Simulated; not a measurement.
Competing polymorphs of an oxide film: bulk, surface, grain-boundary, dopant and field terms. Changing the grain radius R. Computed by a small Python program. Command: `OMP_NUM_THREADS=1 python calculate.py 3012595 3012596 out.jsonl polymorph sweep`. One thread of a shared host (Intel(R) Xeon(R) Processor @ 2.30GHz), about 0.01 s of CPU time with the checks.

Phases: monoclinic m (reference), polar orthorhombic o, tetragonal t. Free energies per formula unit (f.u.); 1 J/m^2 x angstrom^3/nm = 6.241509 meV.

Inputs (values chosen for the exercise, of the order of those of hafnia and zirconia): energy of the polar phase o over m = 80.7 meV/f.u.; energy of the tetragonal phase t over m = 112 meV/f.u.; entropy of o over m = 0.0041 meV/(f.u. K); entropy of t over m = 0.056 meV/(f.u. K); surface energy of m = 3.28 J/m^2; surface energy of o = 2.66 J/m^2; surface energy of t = 2.39 J/m^2; volume per formula unit Omega = 34.9 angstrom^3; film thickness h = 23 nm; temperature T = 900 K; dopant content x = 5.3 %; shift of o per % of dopant = -6.9 meV/f.u.; shift of t per % of dopant = -17 meV/f.u.; interlayer thickness (SiO2) = 0.88 nm.

Geometry: free particles.

permittivities of m, o, t: [21, 25, 35]

Method:
- Bulk term b = H - T S + (shift) x, zero for m. The undoped bulk turns from m to t at T = H_t/S_t.
- Area per volume: A = 3/R for a sphere; G = b + gamma Omega A.
- With G = b + gamma Omega A (b the bulk free energy per formula unit, A the area per volume), two phases i, j cross at A_ij = (b_j - b_i)/(Omega (gamma_i - gamma_j)); o has a window only if A_mo < A_ot.
- Grain radii are log-normal by volume with median R and width sigma; the share with A above A* is that with radius below R*, R* = 3/A* (all if A* <= 0), share = (1/2) erfc[-ln(R*/R)/(sqrt 2 sigma)]. Effective permittivity of a layer of thickness h built of such grains, taken in parallel: sum of share x eps; EOT = interlayer + 3.9 h/eps.

One run for each value:
```
grain radius R (nm)  G(o) - G(m) (meV/f.u.)  G(t) - G(o) (meV/f.u.)  share of o  effective permittivity
2.5                                 -121.62                 -139.52           0                      35
3.7                                  -69.06                 -116.63           0                      35
5.5                                  -33.23                 -101.02           0                      35
8.2                                   -8.97                  -90.46           0                      35
12.0                                   6.68                  -83.64           0                      35
18.0                                  17.93                  -78.74           0                      35
27.0                                  25.43                  -75.47           0                      35
40.0                                  30.31                  -73.35           0                      35
60.0                                  33.69                  -71.88           0                      35
```

What does the table show?

Over the rows, G(o) - G(m) (meV/f.u.) rises from -122 to 33.7; G(t) - G(o) (meV/f.u.) rises from -140 to -71.9; share of o does not change.

Caution (all rows): this is an equilibrium ranking; real films often keep the phase that nucleates first on cooling from t.

Extremes, crossings and ranges named in words are read from the listed rows.
